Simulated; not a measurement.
Polarity, charge and susceptibility across compounds: bond-orbital model of a tetrahedral semiconductor (Harrison's universal couplings).

Hybrid level eh = (es + 3 ep)/4; metallic energy V1 = (ep - es)/4 for each atom; covalent energy V2 = 3.22 hbar^2/(m d^2); polar energy V3 = (ehc - eha)/2; hbar^2/m = 2c, c = hbar^2/2m0. Polarity ap = V3/sqrt(V2^2 + V3^2), covalency ac = V2/sqrt(V2^2 + V3^2). p-p coupling at Gamma Exx = (4/3)(2.22 - 2 x 0.63) hbar^2/(m d^2) = 1.28 hbar^2/(m d^2), s-s coupling Ess = 4 x 1.32 hbar^2/(m d^2).

Constants: hbar^2/2m0 = 3.80998211 eV angstrom^2; e^2/(4 pi eps0) = 14.39964547 eV angstrom.

Compounds, values chosen for the exercise (eV, angstrom):

| name | esc | epc | esa | epa | d | Z |
|---|---|---|---|---|---|---|
| SiC-like | -14.6 | -7.54 | -19.31 | -11.05 | 1.88 | 4 |
| GaP-like | -11.53 | -5.63 | -19.17 | -9.47 | 2.35 | 5 |
| InAs-like | -10.15 | -5.31 | -18.95 | -9 | 2.62 | 5 |
| AlAs-like | -10.77 | -5.68 | -18.89 | -9.1 | 2.45 | 5 |
| ZnSe-like | -7.94 | -3.98 | -23.18 | -10.58 | 2.45 | 6 |
| GaAs-like | -11.42 | -5.6 | -19.14 | -9.06 | 2.45 | 5 |

Z* = 4 ap - (Z - 4). Bond-orbital susceptibility: eps = 1 + gamma^2 pi N e^2 d^2 V2^2/(3 (V2^2 + V3^2)^(3/2)) with N = 8 electrons per cell of volume 16 d^3/(3 sqrt3), e^2 = e^2/(4 pi eps0) and gamma = 1 (no scale factor, so all values come out low).

Cases:

| name |
|---|
| SiC-like |
| GaP-like |
| InAs-like |
| AlAs-like |
| ZnSe-like |
| GaAs-like |

Rank the cases by ap, lowest first.

Answer: SiC-like, GaP-like, GaAs-like, AlAs-like, InAs-like, ZnSe-like.

Series:

| name | V2 (eV) | V3 (eV) | ap | Z* | eps |
|---|---|---|---|---|---|
| SiC-like | 6.942 | 1.905 | 0.265 | 1.059 | 3.69 |
| GaP-like | 4.443 | 2.395 | 0.475 | 0.898 | 3.56 |
| InAs-like | 3.574 | 2.484 | 0.571 | 1.283 | 3.32 |
| AlAs-like | 4.088 | 2.297 | 0.490 | 0.960 | 3.59 |
| ZnSe-like | 4.088 | 4.380 | 0.731 | 0.924 | 2.24 |
| GaAs-like | 4.088 | 2.263 | 0.484 | 0.937 | 3.62 |

The most polar is ZnSe-like (ap = 0.73) and the least SiC-like. eps - 1 goes as ac^3/(d V2), that is as d ac^3: the largest value, 3.69, is that of SiC-like and the smallest that of ZnSe-like; long and covalent bonds polarise most; the scale factor, held fixed here, grows down the periodic table and changes the order of real crystals. Short bonds raise V2 as 1/d^2 and so lower the polarity for a given V3.

Run: a small program, `OMP_NUM_THREADS=1 python calculate.py 1452795 1452796 out.jsonl`; Intel(R) Xeon(R) Processor @ 2.30GHz, one thread, shared host; about 0.01 s of CPU time with all checks.
